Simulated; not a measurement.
Diffusion-limited precipitation (Ham) of oxygen in silicon, with curvature and internal gettering: one step, computed by a small program.

N equal spheres grow from a supersaturated solution; each draws the steady flux of an isolated sphere, and the matrix concentration C falls as they grow.

Question. Growth for the time t. dr/dt = D (C - C* exp(l/r))/(C_p r), C = C0 - (4 pi/3) N C_p (r^3 - r0^3), integrated adaptively (tolerance 1e-10); oxygen precipitated = C0 - C, its share of the excess = (C0 - C)/(C0 - C*).

Inputs (values chosen for the exercise, modelled on interstitial oxygen and iron in Czochralski silicon):

| quantity | value | unit |
|---|---|---|
| oxygen concentration C0 | 5e+17 | 1/cm^3 |
| oxygen density in the precipitate C_p | 4.6e+22 | 1/cm^3 |
| precipitate density N | 1.7e+10 | 1/cm^3 |
| starting radius r0 | 2.1 | nm |
| temperature T | 875 | C |
| time t | 0.85 | h |

solubility C* = 1.936583e+16 1/cm^3

diffusivity D = 7.691562e-13 cm^2/s

supersaturation S = 25.81867

capillary length l = 1.563382 nm

Give: radius r; oxygen precipitated; share of the excess precipitated.

Answer.

radius r = 3.027 nm

oxygen precipitated = 6.049e+13 1/cm^3

share of the excess precipitated = 1.258e-04

Timing: the run behind this took 0.02 s of wall time on one thread of Intel Xeon at 2.3 GHz. The host was shared, so the time is rough.
